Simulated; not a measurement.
From one set of inputs to another, one input at a time: silicon, its oxide and volatile SiO: active and passive oxidation, oxide removal in vacuum and hydrogen. Computed by a small Python program. Command: `OMP_NUM_THREADS=1 python calculate.py 3020442 3020443 out.jsonl sioeq ladder`. One thread of a shared host (Intel(R) Xeon(R) Processor @ 2.30GHz), about 0.01 s of CPU time with the checks.

Ideal gases, pure solids, standard pressure 1e5 Pa; N_Si = 49.9 atoms/nm^3, N_ox = 22.1 SiO2/nm^3, masses SiO 44.085 u and O2 31.998 u.

The inputs printed are set A. Inputs not listed in the table keep their values of set A, so the rows need not describe a real material.

Inputs (values chosen for the exercise, modelled on the Si-O-H system):
```
quantity                              value       unit
dH of Si + SiO2 -> 2 SiO(g)           682.9     kJ/mol
dS of Si + SiO2 -> 2 SiO(g)             337  J/(mol K)
temperature T                          1020          K
total pressure p                          1         Pa
oxidant fraction y                     2000        ppm
sticking coefficient s                0.038          -
oxide thickness d                      0.68         nm
evaporation coefficient alpha of SiO  0.097          -
```

Ambient: O2 at low pressure (molecular flow).

Constants: R = 8.314462618 J/(mol K); u = 1.6605390666e-27 kg; k_B = 1.380649e-23 J/K.

Method:
- At the Si/SiO2 contact p_eq(SiO) = 1e5 Pa x exp[-(dH - T dS)/(2 R T)]. Free evaporation: flux = alpha p_eq/sqrt(2 pi M k_B T); two SiO remove one SiO2, so the oxide thins at flux/(2 N_ox).
- Molecular flow: each O2 that sticks makes two SiO. The surface stays bare (active) while 2 s p_ox/sqrt(M_O2) < alpha p_eq/sqrt(M_SiO), so p_c = alpha p_eq sqrt(M_O2/M_SiO)/(2 s). Etch rate when active = 2 s x flux of O2/N_Si.
- p_ox = y p.

Each row keeps all changes above it:
```
input moved                               from      to  p_eq(SiO) (Pa)  temperature above which the surface stays bare (K)    p_ox/p_c
set A                                        -       -      2.0697e-04                                              1078.5  8.8869e+00
sticking coefficient s                   0.038   0.096      2.0697e-04                                              1105.4  2.2451e+01
evaporation coefficient alpha of SiO     0.097  0.0041      2.0697e-04                                              1208.3  5.3116e+02
dH of Si + SiO2 -> 2 SiO(g) (kJ/mol)     682.9   698.6      8.2018e-05                                              1236.1  1.3404e+03
temperature T (K)                         1020    1310      7.4770e-01                                              1236.1  1.4703e-01
oxide thickness d (nm)                    0.68     1.9      7.4770e-01                                              1236.1  1.4703e-01
oxidant fraction y (ppm)                  2000    3000      7.4770e-01                                              1251.0  2.2054e-01
dS of Si + SiO2 -> 2 SiO(g) (J/(mol K))    337     331      5.2123e-01                                              1264.6  3.1637e-01
```

Which inputs carry the difference?

p_eq(SiO) goes from 2.07e-4 to 0.521, a factor 2520 in all. The largest single move comes from temperature T (a factor 9120), and dH of Si + SiO2 -> 2 SiO(g) works against it (a factor 0.396). Temperature above which the surface stays bare goes from 1080 to 1260, a factor 1.17 in all. The largest single move comes from evaporation coefficient alpha of SiO (a factor 1.09). p_ox/p_c goes from 8.89 to 0.316, a factor 0.0356 in all. The largest single move comes from temperature T (a factor 1.10e-4), and evaporation coefficient alpha of SiO works against it (a factor 23.7). The single moves hold for this order of the switches; the total does not depend on the order.

Extremes, crossings and ranges named in words are read from the listed rows.
